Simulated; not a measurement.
p-n heterojunction, non-linear Poisson equation by Newton steps, Boltzmann statistics: two steps of the calculation.

One dimension, material 1 (p-type) at x < 0 and material 2 (n-type) at x > 0. Band edges: Ec = -psi in material 1 and -psi + dEc in material 2, Ev = Ec - Eg. Flat quasi-Fermi levels: 0 for holes, +V for electrons. n = Nc F((EFn - Ec)/Vt), p = Nv F((Ev - EFp)/Vt), with F(eta) = exp(eta) (Boltzmann statistics); full ionisation, no interface charge, classical densities; the doping types are chosen for the exercise.

Parameters, values chosen for the exercise; band and dielectric values close to those of Si and SiGe: temperature T = 400 K; band gap of material 1 Eg1 = 1.1 eV; conduction-band density of states of material 1 Nc1 = 4.34e19 cm^-3; valence-band density of states of material 1 Nv1 = 4.13e19 cm^-3; band gap of material 2 Eg2 = 0.912 eV; conduction-band density of states of material 2 Nc2 = 2.97e19 cm^-3; valence-band density of states of material 2 Nv2 = 1.53e19 cm^-3; conduction-band offset Ec2 - Ec1 dEc = -0.02 eV; acceptor density of material 1 N1 = 2e18 cm^-3; donor density of material 2 N2 = 1.2e18 cm^-3; bias of side 1 against side 2 V = 0 V.

Constants: q = 1.602176634e-19 C, kB = 1.380649e-23 J/K, Vt = kB T/q. Results are converted to the units shown.

Question 1. Newton step. Solve the tridiagonal system a_(i-1) d_(i-1) + b_i d_i + a_i d_(i+1) = -F_i for nodes 1 to 11, with d = 0 on fixed nodes. If the largest |d| exceeds 4 Vt, the whole step is scaled down so that it equals 4 Vt.

coupling a_i, interval 0 to 11 (F/cm^2): 9.8471808e-7  1.1578553e-6  1.3683745e-6  1.6209975e-6  1.8848808e-6  2.2370453e-6  2.7504877e-6  2.0053039e-6  1.3935162e-6  9.7546137e-7  6.8109137e-7  4.7173951e-7

```
node  diagonal b (F/cm^2)  residual F (C/cm^2)
1           -5.3710928e-6        -2.0335057e-7
2           -3.5793868e-6        -2.0207486e-7
3           -3.1957640e-6        -1.8838364e-7
4           -3.5347296e-6        -1.6442053e-7
5           -4.1252887e-6        -1.4062308e-7
6           -4.9879216e-6        -1.1599195e-7
7           -4.7590450e-6         8.3285688e-8
8           -3.3992767e-6         1.1489391e-7
9           -2.3701362e-6         1.6443386e-7
10          -1.7114988e-6         2.3347706e-7
11          -3.3470495e-6         2.7032755e-7
```

psi after iteration 1, node 0 to 12 (V): -0.99563667  -0.95952879  -0.92657858  -0.87619707  -0.81391935  -0.74535259  -0.67672396  -0.61234642  -0.52926069  -0.42383672  -0.30231075  -0.18775930  -0.13060607

Wanted: Newton step d, before damping; psi after iteration 2.

Answer 1.

Newton step d, before damping, node 1 to 11 (V): -0.0797  -0.1941  -0.2927  -0.2970  -0.2180  -0.0889  0.0583  0.2187  0.3672  0.4111  0.1644
psi after iteration 2, node 0 to 12 (V): -0.9956  -0.9863  -0.9917  -0.9744  -0.9135  -0.8185  -0.7065  -0.5928  -0.4559  -0.3007  -0.1644  -0.1326  -0.1306

Question 2. Band edges, densities and displacement. Ec, Ev, n and p as defined; D = a_k (psi_(k+1) - psi_k) on the interval that holds the interface.

```
node  x (nm)  converged psi (V)  material
0      -46.3        -0.99563667         1
1      -35.6        -0.99555184         1
2      -26.5        -0.99480628         1
3      -18.8        -0.98949325         1
4      -12.3        -0.96209602         1
5      -6.71        -0.87460581         1
6         -2        -0.72932252         1
7          2        -0.56044580         2
8       7.74        -0.37551740         2
9         16        -0.20589965         2
10      27.8        -0.13902783         2
11      44.7        -0.13106149         2
12      69.1        -0.13060607         2
```

coupling a_i, interval 0 to 11 (F/cm^2): 9.8471808e-7  1.1578553e-6  1.3683745e-6  1.6209975e-6  1.8848808e-6  2.2370453e-6  2.7504877e-6  2.0053039e-6  1.3935162e-6  9.7546137e-7  6.8109137e-7  4.7173951e-7

Give: Ec; Ev; n; p; D.

Answer 2.

```
node  Ec (eV)  Ev (eV)  n (cm^-3)  p (cm^-3)
0      0.9956  -0.1044    1.239e7   2.000e18
1      0.9956  -0.1044    1.242e7   1.995e18
2      0.9948  -0.1052    1.269e7   1.952e18
3      0.9895  -0.1105    1.481e7   1.674e18
4      0.9621  -0.1379    3.278e7   7.559e17
5      0.8746  -0.2254    4.149e8   5.972e16
6      0.7293  -0.3707   2.808e10   8.823e14
7      0.5404  -0.3716   4.607e12   3.187e14
8      0.3555  -0.5565   9.850e14   1.490e12
9      0.1859  -0.7261   1.351e17   1.087e10
10     0.1190  -0.7930   9.399e17    1.562e9
11     0.1111  -0.8009   1.184e18    1.240e9
12     0.1106  -0.8014   1.200e18    1.223e9
```

D = 464.5 nC/cm^2

Computed by a small program: `OMP_NUM_THREADS=1 python calculate.py 2040142 2040143 out.jsonl`, one thread of a shared Intel Xeon 2.30GHz, about 0.03 s for the whole run.
